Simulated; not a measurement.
# From lifetime after splitting back to iron density [Fe]

Model: photoconductance decay in a wafer: bulk and surface recombination modes, and iron detection by pair splitting. Computed by a small Python program. Command: `OMP_NUM_THREADS=1 python calculate.py 3113993 3113994 out.jsonl pcd inv`. One thread of a shared host (Intel(R) Xeon(R) Processor @ 2.30GHz), about 0.06 s of CPU time with the checks.

Both faces of the wafer have the same S; injection is low and all coefficients are constant. x runs from -W/2 to W/2.

Inputs (values chosen for the exercise, modelled on p-type silicon): thickness W = 525 micrometre; diffusivity D = 29 cm^2/s; bulk lifetime tau_b without iron = 53 microsecond; surface recombination velocity S = 27 cm/s; electron cross section of Fe_i = 1.3e-14 cm^2; effective electron cross section of FeB = 3.1e-16 cm^2; thermal velocity v_th = 1.1e+07 cm/s.

Method:
- Even modes cos(a x) obey b tan b = S W/(2 D) with b = a W/2, odd modes sin(a x) obey -b cot b = S W/(2 D); each decays at the rate 1/tau_b + D a^2.
- tau_eff is the decay time of the first mode. The surface time is 1/(D a^2) of that mode; shortcuts for it are W/(2 S), W^2/(pi^2 D) and their sum, whose error is sum/surface time - 1.
- Low-injection rates add: 1/tau = 1/tau_eff + v_th sigma [Fe], with sigma of FeB before and of Fe_i after the pairs are split; [Fe] = C (1/tau_after - 1/tau_before), C = 1/(v_th (sigma_i - sigma_FeB)); a 1 % change needs about [Fe] = 0.01 C/tau_eff. The value for FeB is an effective one that includes re-emission from its level.

Task: A run gave the result below. Find the iron density [Fe], known to lie between 3.3e+11 and 7.5e+11 1/cm^3.

lifetime after splitting = 12.77779 microsecond

Result:

Each step takes the trial c = (a f_b - b f_a)/(f_b - f_a), f being the result less the target and a, b, c the logarithms of the listed values; c replaces end b, the old b replaces a if the sign of f changed, and otherwise f_a is halved.

Scan of the range:
```
iron density [Fe] (1/cm^3)  lifetime after splitting (microsecond)
3.30e+11                                                   14.9080
3.78e+11                                                   13.5241
4.34e+11                                                   12.2025
4.97e+11                                                   10.9939
5.70e+11                                                    9.8621
6.54e+11                                                    8.8176
7.50e+11                                                    7.8655
```

False position (Illinois rule, in the logarithm of the input) inside the bracket:
```
step        end a        end b        trial  lifetime after splitting (microsecond)
1     3.78000e+11  4.34000e+11  4.08671e+11                                 12.7668
2     3.78000e+11  4.08671e+11  4.07761e+11                                 12.7881
3     4.08671e+11  4.07761e+11  4.08200e+11                                 12.7778
4     4.07761e+11  4.08200e+11  4.08200e+11                                 12.7778
```

Lifetime after splitting falls at every point of a 13-point scan of the range (every second point is shown), so one value fits; it is bracketed by 3.78e11 and 4.34e11. Answer: iron density [Fe] = 4.082e11 1/cm^3.
